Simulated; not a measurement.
# Changing the temperature T

Model: gas equilibrium in the Si-H-Cl system over solid silicon: deposition, etching and selectivity. Computed by a small Python program. Command: `OMP_NUM_THREADS=1 python calculate.py 3002377 3002378 out.jsonl sicl sweep`. One thread of a shared host (Intel(R) Xeon(R) Processor @ 2.30GHz), about 0.4 s of CPU time with the checks.

Ideal gas over pure silicon; species H2, HCl, SiCl4, SiHCl3, SiH2Cl2, SiCl2; Cl2 and SiH4 are negligible. Pressures in bar.

Inputs (values chosen for the exercise, modelled on the Si-H-Cl system):
```
quantity,value,unit
pressure p,0.03,bar
source per H2 in the feed y_s,0.028,-
HCl per H2 in the feed y_h,0.02,-
start: log10 p(HCl)/bar,-1.5,-
largest number of steps,60,-
```

Silicon source: SiHCl3.

dH of formation from Si, H2, Cl2 (kJ/mol): HCl -94.6, SiCl4 -657.7, SiHCl3 -499.7, SiH2Cl2 -324.2, SiCl2 -171.8

dS of formation (J/(mol K)): HCl 6.05, SiCl4 -128, SiHCl3 -102, SiH2Cl2 -89.6, SiCl2 35.8

Constants: R = 8.314462618 J/(mol K).

Method:
- Per H2: Cl = 3 y_s + y_h, H = 2 + 1 y_s + y_h, Si = y_s. Cl/H is conserved; Si/Cl is not.
- K_i = exp[-(dH_i - T dS_i)/(R T)]. Eliminating Cl2 with HCl, a species SiH_a Cl_c has p = K_i K_HCl^(-c) p(HCl)^c p(H2)^((a - c)/2) =: Q_i p(HCl)^c p(H2)^((a - c)/2).
- Two unknowns: for a trial p(HCl), p(H2) follows from the sum of pressures = p; the residual is r = log10[(sum c p)/(2 p(H2) + sum a p)] - log10(Cl/H), the sums running over all species with c chlorine and a hydrogen atoms, HCl included.
- Newton steps in log10 p(HCl) with a backward difference of 1e-6; where no p(H2) fits (a dash) the trial is lowered by 0.5 and later steps stay below it, by halving; the larger root for p(H2) is taken; stop at |r| < 1e-10.
- (Si/Cl) in equilibrium = sum of silicon species/(sum c p). Yield = 1 - (Si/Cl)eq/(Si/Cl)feed: positive for deposition, negative for etching. The feed is at the boundary when y_s/(Cl per H2) equals the equilibrium ratio.

One run for each value:
```
temperature T (K),equilibrium yield,Si/Cl in equilibrium,share of chlorine as HCl
950,0.01975,0.26391,0.10751
1030,0.11811,0.23743,0.20696
1110,0.23447,0.20610,0.34661
1190,0.32905,0.18064,0.49816
1280,0.36807,0.17013,0.61086
1360,0.35974,0.17238,0.64047
1440,0.33927,0.17789,0.63973
1520,0.31724,0.18382,0.63085
1600,0.29629,0.18946,0.62051
```

What does the table show?

Over the rows, equilibrium yield goes from 0.0198 through a maximum among these rows, 0.368 at 1280, to 0.296; Si/Cl in equilibrium goes from 0.264 through a minimum among these rows, 0.170 at 1280, to 0.189; share of chlorine as HCl goes from 0.108 through a maximum among these rows, 0.640 at 1360, to 0.621.

Caution (rows 950, 1030, 1110): at this temperature surface kinetics limit the rate, and the equilibrium yield only bounds the size of the real one.

Extremes, crossings and ranges named in words are read from the listed rows.
